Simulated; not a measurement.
Shape and dimension: cylindrical quantum wire.

Constants: hbar^2/2m0 = 3.80998211 eV angstrom^2.

Values chosen for the exercise (near those of a GaAs wire in AlAs, Gamma valley only: the X edge of AlAs, about 0.2 eV up, is left out; not measured data):
```
symbol  value   unit      meaning
R       25      angstrom  radius
V0      1.018   eV        barrier height
mw      0.0662  m0        mass inside
mb      0.148   m0        mass outside
```

Lowest level with hard walls: film c (pi/2R)^2/mw, cylinder c (2.404826/R)^2/mw, sphere c (pi/R)^2/mw, square or cube of side a: 2 or 3 times c (pi/a)^2/mw; c = hbar^2/2m0. Finite barriers V0 with outer mass mb and psi, psi'/m continuous for film, cylinder and sphere (not separable for the square and the cube: dash).

Lowest level (eV):
```
shape                      hard walls  finite barrier
film, width 2R                 0.2272          0.1097
cylinder, radius R             0.5325          0.2460
square wire of equal area      0.5786               -
sphere, radius R               0.9088          0.4005
cube of equal volume           1.0493               -
```

What does the comparison show?

With hard walls the levels of film, cylinder and sphere stand as 1 : 2.34 : 4.00; with the finite barrier as 1 : 2.24 : 3.65. The square lies 8.6 % above the circle of equal area and the cube 15.5 % above the sphere of equal volume: round shapes give the lowest level for a given size.

Computed by a small Python program: `OMP_NUM_THREADS=1 python calculate.py 1252596 1252597 out.jsonl` (the numbers bound the seed that draws the inputs); one thread of a shared host (Intel(R) Xeon(R) Processor @ 2.30GHz), about 0.02 s for the whole set of steps.
